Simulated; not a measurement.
# Changing the temperature T

Model: competing polymorphs of an oxide film: bulk, surface, grain-boundary, dopant and field terms. Computed by a small Python program. Command: `OMP_NUM_THREADS=1 python calculate.py 3004255 3004256 out.jsonl polymorph sweep`. One thread of a shared host (Intel(R) Xeon(R) Processor @ 2.30GHz), about 0.01 s of CPU time with the checks.

Phases: monoclinic m (reference), polar orthorhombic o, tetragonal t. Free energies per formula unit (f.u.); 1 J/m^2 x angstrom^3/nm = 6.241509 meV.

Inputs (values chosen for the exercise, of the order of those of hafnia and zirconia): energy of the polar phase o over m = 65.8 meV/f.u.; energy of the tetragonal phase t over m = 109 meV/f.u.; entropy of o over m = 0.0042 meV/(f.u. K); entropy of t over m = 0.06 meV/(f.u. K); surface energy of m = 3.56 J/m^2; surface energy of o = 2.9 J/m^2; surface energy of t = 2.79 J/m^2; grain-boundary energy over surface energy = 0.52; volume per formula unit Omega = 33 angstrom^3; film thickness h = 9.3 nm; grain radius R = 24 nm; dopant content x = 3.9 %; shift of o per % of dopant = -3.6 meV/f.u.; shift of t per % of dopant = -13 meV/f.u.; width sigma of ln R = 0.31; interlayer thickness (SiO2) = 0.82 nm.

Geometry: columnar grains in a film.

permittivities of m, o, t: [20, 25, 35]

Method:
- Bulk term b = H - T S + (shift) x, zero for m. The undoped bulk turns from m to t at T = H_t/S_t.
- Area per volume: A = 2/h + f_b/R (two free faces; the side wall 2/R is shared by two grains and carries f_b gamma); G = b + gamma Omega A.
- With G = b + gamma Omega A (b the bulk free energy per formula unit, A the area per volume), two phases i, j cross at A_ij = (b_j - b_i)/(Omega (gamma_i - gamma_j)); o has a window only if A_mo < A_ot.
- Grain radii are log-normal by volume with median R and width sigma; the share with A above A* is that with radius below R*, R* = f_b/(A* - 2/h) (all grains if A* <= 2/h), share = (1/2) erfc[-ln(R*/R)/(sqrt 2 sigma)]. Effective permittivity of a layer of thickness h built of such grains, taken in parallel: sum of share x eps; EOT = interlayer + 3.9 h/eps.

One run for each value:
```
temperature T (K)  G(o) - G(m) (meV/f.u.)  G(t) - G(o) (meV/f.u.)  share of o  A_ot (1/nm)
200                                18.740                  -9.983           0      -0.2039
350                                18.110                 -18.353           0      -0.5733
500                                17.480                 -26.723           0      -0.9428
650                                16.850                 -35.093           0      -1.3122
800                                16.220                 -43.463           0      -1.6816
950                                15.590                 -51.833           0      -2.0511
1100                               14.960                 -60.203           0      -2.4205
1250                               14.330                 -68.573           0      -2.7899
1400                               13.700                 -76.943           0      -3.1593
```

Over the rows, G(o) - G(m) (meV/f.u.) falls from 18.7 to 13.7; G(t) - G(o) (meV/f.u.) falls from -9.98 to -76.9; share of o does not change. G(t) - G(o) falls by 0.056 meV per kelvin, the entropy excess of t over o.

Caution (all rows): this is an equilibrium ranking; real films often keep the phase that nucleates first on cooling from t.

Extremes, crossings and ranges named in words are read from the listed rows.
